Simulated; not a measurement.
# Crystal pulling from the melt: segregation, interface stability, heat balance and point-defect regime, step by step

A worked calculation. Computed by a small Python program that keeps every step. Command: `OMP_NUM_THREADS=1 python calculate.py 3025663 3025664 out.jsonl pull walk`. One thread of a shared host (Intel(R) Xeon(R) Processor @ 2.30GHz), about 0.01 s of CPU time with the checks. Intermediate numbers are printed to about 7 digits and carried at full precision; extremes and crossings named in words are read from the listed rows.

A dilute solute; steady pulling with a flat interface unless it is found unstable.

Inputs (values chosen for the exercise, modelled on phosphorus in silicon): equilibrium coefficient k0 = 0.35; initial melt concentration C0 = 1.2e+16 1/cm^3; diffusivity in the melt D = 0.00015 cm^2/s; kinematic viscosity nu = 0.003 cm^2/s; crystal rotation = 30 rpm; pull rate V = 0.72 mm/min; gradient in the melt G_L = 9.5 K/cm; solid conductivity k_S = 20.2 W/(m K); melt conductivity k_L = 62.1 W/(m K); latent heat per volume L = 4140 J/cm^3; melting point T_m = 1685 K; interface energy gamma = 0.4 J/m^2; frozen fraction g = 0.7; critical ratio xi_c = 0.15 mm^2/(min K); evaporation number beta = 0.75.

Loss from the melt surface: evaporation.

Constants: k_B = 1.380649e-23 J/K.

## Boundary layer and effective coefficient

delta = 1.61 D^(1/3) nu^(1/6) omega^(-1/2), omega = 2 pi rpm/60; k_eff = k0/[k0 + (1 - k0) exp(-V delta/D)] (Burton, Prim and Slichter); the melt at the interface is enriched by k_eff/k0.

boundary layer delta = 183.2884 micrometre

V delta/D = 0.1466307

k_eff = 0.3840463

enrichment at the interface = 1.097275

k_eff has moved 5.2 % of the way from k0 to 1. A 10 % ripple of V gives striations of 0.90 % in C_s, since d ln k_eff/d ln V = (1 - k_eff) V delta/D.

## Concentration at the frozen fraction g

Axial profile: C_s = k_eff C0 (1 - g)^(k_eff - 1 + beta), where beta, the evaporation velocity times the free melt area over the volume growth rate, is taken constant; bulk melt C_L = C_s/k_eff. Usable fraction: the g at which C_s has changed by 30 % from its first value (0.99 at most).

C_s = 3.921705e+15 1/cm^3

C_L = 1.021154e+16 1/cm^3

usable fraction = 0.9301100

Evaporation outweighs segregation: C_s falls along the crystal.

## Heat balance and the ratio V/G

k_S G_S = k_L G_L + L V; the largest rate for this G_S, with G_L = 0, is k_S G_S/L. Voronkov: the crystal grows vacancy-rich if V/G_S > xi_c and interstitial-rich if below; at fixed G_L the neutral rate solves V = xi_c G_S(V).

gradient in the solid G_S = 53.79950 K/cm

largest rate = 1.575 mm/min

V/G_S = 0.1338302 mm^2/(min K)

neutral pull rate = 0.8984010 mm/min

V/G_S is 0.89 xi_c: interstitials survive and can form dislocation loops. Latent heat makes up 46 % of the flux.

## Constitutional supercooling

Liquidus slope per concentration (van 't Hoff): |m| = k_B T_m^2 (1 - k0)/L. Solute gradient at the interface: G_C = (V/D) C_s (1 - k0)/k0. Constitutional supercooling sets in when |m| G_C > G_L. Critical C_s from the equality.

|m| = 6.154547e-21 K cm^3

|m| G_C = 3.585967e-04 K/cm

critical C_s = 1.038944e+20 1/cm^3

ratio |m| G_C/G_L = 3.774702e-05

The interface is stable by this test, with a margin of 26000.

## Morphological stability

Liquidus slope per concentration (van 't Hoff): |m| = k_B T_m^2 (1 - k0)/L. Solute gradient at the interface: G_C = (V/D) C_s (1 - k0)/k0. Constitutional supercooling sets in when |m| G_C > G_L. Mullins-Sekerka for a thick solute layer: a ripple of wave number w grows if S(w) = -Gam w^2 - G* + |m| G_C (w* - V/D)/(w* - (1 - k0) V/D) > 0, Gam = gamma T_m/L, G* = (k_S G_S + k_L G_L)/(k_S + k_L), w* = V/(2D) + sqrt((V/(2D))^2 + w^2). The critical C_s is that at which the maximum of S over w is zero.

critical C_s, Mullins-Sekerka = 2.308011e+20 1/cm^3

wavelength at onset = 512.0207 micrometre

ratio to the constitutional value = 2.221497

The full theory allows 2.22 times more solute: the weighted gradient G* replaces G_L, and capillarity and lateral diffusion help. At g the interface is stable. Caution: the onset wavelength exceeds the stirred boundary layer, so flow cuts off the solute field assumed in this theory.

## Along the crystal

Axial profile: C_s = k_eff C0 (1 - g)^(k_eff - 1 + beta), where beta, the evaporation velocity times the free melt area over the volume growth rate, is taken constant; bulk melt C_L = C_s/k_eff.

Axial profile:
```
g     C_s (1/cm^3)  C_s/C_s(0)  the same for k0, no loss  C_s over constitutional limit  C_s over Mullins-Sekerka limit
0.00  4.608556e+15    1.000000                  1.000000                   4.435807e-05                    1.996765e-05
0.20  4.472748e+15    0.970531                  1.156090                   4.305090e-05                    1.937923e-05
0.40  4.303550e+15    0.933817                  1.393804                   4.142234e-05                    1.864614e-05
0.60  4.075890e+15    0.884418                  1.814099                   3.923108e-05                    1.765975e-05
0.75  3.827022e+15    0.830417                  2.462289                   3.683568e-05                    1.658147e-05
0.85  3.573740e+15    0.775458                  3.431948                   3.439780e-05                    1.548407e-05
0.92  3.284945e+15    0.712793                  5.164063                   3.161811e-05                    1.423280e-05
0.97  2.880239e+15    0.624976                  9.769474                   2.772275e-05                    1.247931e-05
```

C_s changes by a factor 0.625 up to g = 0.97, against 9.77 for k0 without loss. Neither limit is reached.

Checks made by the program: the striation formula against a difference (relative difference below 1e-10).
